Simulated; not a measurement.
Inside a calculation. Method: Hueckel theory of the pi electrons, for the molecule C=C1C=CC=CC(N)=C1 (SMILES; centres numbered as the heavy atoms are written). Computed by a small Python program that keeps every step. Settings: charge = 0. Command: `OMP_NUM_THREADS=1 python calculate.py 29555 29556 out.jsonl` (the two numbers bound the seeds that draw the settings). One thread of a shared host (Intel(R) Xeon(R) Processor @ 2.60GHz), about 0.01 s of CPU time with the checks.

## The Hueckel matrix

Centres:
```
centre  z_r, pi electrons of the neutral centre         h
1C                                            1  0.000000
2C                                            1  0.000000
3C                                            1  0.000000
4C                                            1  0.000000
5C                                            1  0.000000
6C                                            1  0.000000
7C                                            1  0.000000
8N                                            2  1.500000
9C                                            1  0.000000
```

Bonds:
```
i  j         k
1  2         1
2  3         1
3  4         1
4  5         1
5  6         1
6  7         1
7  8  0.800000
7  9         1
9  2         1
```

H_rr = alpha + h_r beta, H_rs = k_rs beta for bonded centres.

Hueckel matrix in units of beta (H = alpha + beta A), lower triangle:
```
          1C        2C        3C        4C        5C        6C        7C        8N
1C  0.000000
2C  1.000000  0.000000
3C  0.000000  1.000000  0.000000
4C  0.000000  0.000000  1.000000  0.000000
5C  0.000000  0.000000  0.000000  1.000000  0.000000
6C  0.000000  0.000000  0.000000  0.000000  1.000000  0.000000
7C  0.000000  0.000000  0.000000  0.000000  0.000000  1.000000  0.000000
8N  0.000000  0.000000  0.000000  0.000000  0.000000  0.000000  0.800000  1.500000
9C  0.000000  1.000000  0.000000  0.000000  0.000000  0.000000  1.000000  0.000000

          9C
9C  0.000000
```

## Orbitals

pi electrons, sum of z_r less the charge = 10

Diagonalise; E = alpha + x beta with beta < 0, so the largest x are filled first; degenerate levels share their electrons. P = sum n_i c_ri c_si; each orbital has its largest coefficient positive (the first on a tie).

x values: 2.255177  1.796887  1.415992  0.963371  0.192663  -0.459865  -0.838376  -1.834712  -1.991136

occupations: 2.000000  2.000000  2.000000  2.000000  2.000000  0.000000  0.000000  0.000000  0.000000

coefficients:
```
         MO1        MO2        MO3        MO4        MO5        MO6        MO7        MO8
1C  0.146265  -0.243047  -0.289903  -0.007597   0.715059  -0.058843   0.481819   0.056265
2C  0.329853  -0.436728  -0.410501  -0.007319   0.137765   0.027060  -0.403945  -0.103230
3C  0.239000  -0.424522  -0.011854   0.380705  -0.297886   0.527339  -0.058285   0.295871
4C  0.209136  -0.326089   0.393716   0.374079  -0.195157  -0.269565   0.452810  -0.439609
5C  0.232638  -0.161423   0.569353  -0.020328   0.260286  -0.403376  -0.321340   0.510684
6C  0.315504   0.036030   0.412482  -0.393662   0.245304   0.455063  -0.183406  -0.497350
7C  0.478879   0.226165   0.014719  -0.358915  -0.213025   0.194108   0.475104   0.401809
8N  0.507302   0.609431  -0.140165   0.535065   0.130357  -0.079233  -0.162541  -0.096394
9C  0.358611  -0.117182  -0.279509  -0.380158  -0.390632  -0.480940  -0.084876  -0.162739

          MO9
1C  -0.292139
2C   0.581688
3C  -0.399780
4C   0.214329
5C  -0.026977
6C  -0.160613
7C   0.346780
8N  -0.079465
9C  -0.466301
```

charge and bond-order matrix P, lower triangle:
```
           1C         2C         3C         4C         5C         6C        7C         8N
1C   1.351754
2C   0.743926   0.974156
3C  -0.148651   0.450554   0.942304
4C  -0.293372   0.040303   0.768592   0.966210
5C   0.188955  -0.100957   0.064209   0.534107   0.945005
6C   0.192415  -0.088629  -0.335442   0.043004   0.748563   0.972252
7C  -0.277584   0.052848  -0.109835  -0.120986   0.070251   0.508686  0.909783
8N   0.111724  -0.054481   0.058121   0.053796  -0.074217  -0.108920  0.317786   1.903392
9C  -0.228946   0.466342   0.220807  -0.125623  -0.301490   0.094918  0.721547  -0.209288

          9C
9C  1.035144
```

## Energy, charges, bond orders

E = sum n x; q_r = z_r - P_rr; bond order p = P_rs; free valence = sqrt(3) - sum of p over the bonds of the atom.

pi energy = 10 alpha + this times beta = 13.248178

pi charges: 1C -0.351754, 2C 0.025844, 3C 0.057696, 4C 0.033790, 5C 0.054995, 6C 0.027748, 7C 0.090217, 8N 0.096608, 9C -0.035144

Bond orders and lengths from R = 1.517 - 0.180 p (angstrom, C-C alone):
```
bond         p         R
1-2   0.743926  1.383093
2-3   0.450554  1.435900
3-4   0.768592  1.378653
4-5   0.534107  1.420861
5-6   0.748563  1.382259
6-7   0.508686  1.425437
7-8   0.317786         -
7-9   0.721547  1.387122
9-2   0.466342  1.433058
```

free valence of the carbons: 1C 0.988125, 2C 0.071229, 3C 0.512905, 4C 0.429351, 5C 0.449381, 6C 0.474802, 7C 0.184032, 9C 0.544162

gap between the highest filled and the next level = 0.652528 |beta|
